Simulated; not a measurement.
From one set of inputs to another, one input at a time: leakage through a gate insulator: direct, Fowler-Nordheim, trap-assisted and Poole-Frenkel currents. Computed by a small Python program. Command: `OMP_NUM_THREADS=1 python calculate.py 3024163 3024164 out.jsonl oxideleak ladder`. One thread of a shared host (Intel(R) Xeon(R) Processor @ 2.30GHz), about 0.01 s of CPU time with the checks.

Electrons enter from the cathode Fermi level at x = 0; the conduction band of the insulator lies phi_b - e F x above it, F = V/t. WKB exponents use a parabolic band with mass m.

The inputs printed are set A. Inputs not listed in the table keep their values of set A, so the rows need not describe a real material.

Inputs (values chosen for the exercise, with an insulator like SiO2): thickness t = 1.7 nm; barrier phi_b = 3.04 eV; tunnelling mass m = 0.38 m_0; static constant eps_ox = 3.92; voltage across the insulator V = 0.39 V; trap depth phi_t = 1.9 eV; trap density N_t = 1.3e+18 cm^-3; attempt rate nu_0 = 6e+13 1/s; activation of capture E_a = 0.13 eV; temperature T = 450 K.

Constants: hbar^2/(2 m_0) = 3.80998212 eV angstrom^2; e = 1.602176634e-19 C; hbar = 1.054571817e-34 J s; k_B = 8.617333262e-05 eV/K.

Method:
- For a level a distance phi(x) below the band, the WKB exponent is 2 int kappa dx with kappa = sqrt(m phi/(hbar^2/2m_0)); for a linear barrier from phi_1 down to phi_2 = max(phi_1 - e F d, 0) it is G = (4/3) sqrt(m/(hbar^2/2m_0)) (phi_1^(3/2) - phi_2^(3/2))/(e F).
- J_tun = e^3 F^2/(16 pi^2 hbar m phi_b) x exp(-G) / [1 - sqrt(phi_2/phi_b)]^2 with the free-electron mass in the cathode (m in m_0), phi_2 = max(phi_b - e V, 0): direct tunnelling for e V < phi_b, Fowler-Nordheim above. Image forces, back-flow and the limit on supply are left out, so J_tun is overstated below about 0.5 V.
- Equivalent oxide thickness = 3.9 t/eps_ox.
- A trap at depth x lies phi_t below the band. Capture: tunnel at the cathode Fermi level from 0 to x (G_in from phi_1 = phi_b), rate nu_0 exp(-G_in - E_c/k_B T) with E_c = E_a + max(phi_b - phi_t - e F x, 0), the last term being the height of the trap above the cathode Fermi level. Emission: tunnel from the trap level to the anode (G_out from phi_1 = phi_t over t - x), rate nu_0 exp(-G_out - E_a/k_B T). Re-emission to the cathode follows from detailed balance, rate_back = rate_in exp(dE/k_B T) with dE = phi_b - phi_t - e F x. Each trap passes R = rate_in rate_out/(rate_in + rate_back + rate_out) electrons per second; filling from the anode is left out.
- J_TAT = e N_t int_0^t R dx by the midpoint rule on 400 intervals; the most effective depth is the midpoint with the largest R, rounded to 0.01 nm.
- J = J_tun + J_TAT (the Poole-Frenkel bound is not added); the ratio J/J_tun is the excess that stress-made traps add.

Each row keeps all changes above it:
```
input moved                         from    to  tunnelling current J_tun (A/cm^2)  trap-assisted current J_TAT (A/cm^2)  total current J (A/cm^2)
set A                                  -     -                         2.1815e+01                            4.4323e-11                2.1815e+01
temperature T (K)                    450   300                         2.1815e+01                            6.3405e-17                2.1815e+01
trap depth phi_t (eV)                1.9   1.3                         2.1815e+01                            6.3531e-27                2.1815e+01
barrier phi_b (eV)                  3.04  1.56                         2.7452e+03                            5.9708e-01                2.7458e+03
activation of capture E_a (eV)      0.13  0.12                         2.7452e+03                            8.7907e-01                2.7460e+03
tunnelling mass m (m_0)             0.38   0.2                         1.6283e+05                            8.5077e+00                1.6284e+05
voltage across the insulator V (V)  0.39   4.2                         2.7105e+08                            1.3626e+03                2.7105e+08
thickness t (nm)                     1.7   5.3                         1.6970e+05                            5.6458e+01                1.6975e+05
```

Which inputs carry the difference?

Tunnelling current J_tun goes from 21.8 to 170000, a factor 7780 in all. The largest single move comes from voltage across the insulator V (a factor 1660), and thickness t works against it (a factor 6.26e-4). Trap-assisted current J_TAT goes from 4.43e-11 to 56.5, a factor 1.27e12 in all. The largest single move comes from barrier phi_b (a factor 9.40e25), and trap depth phi_t works against it (a factor 1.00e-10). Total current J goes from 21.8 to 170000, a factor 7780 in all. The largest single move comes from voltage across the insulator V (a factor 1660), and thickness t works against it (a factor 6.26e-4). The single moves hold for this order of the switches; the total does not depend on the order.

Caution (rows set A, temperature T, trap depth phi_t, barrier phi_b, activation of capture E_a, tunnelling mass m): at so low a voltage the back-flow from the anode and the carrier supply, left out of this formula, matter. Caution (rows temperature T, trap depth phi_t): a current below about 1e-15 A/cm^2 is not measurable. Caution (rows voltage across the insulator V): this field is near or above the usual breakdown field of such an insulator.

Extremes, crossings and ranges named in words are read from the listed rows.
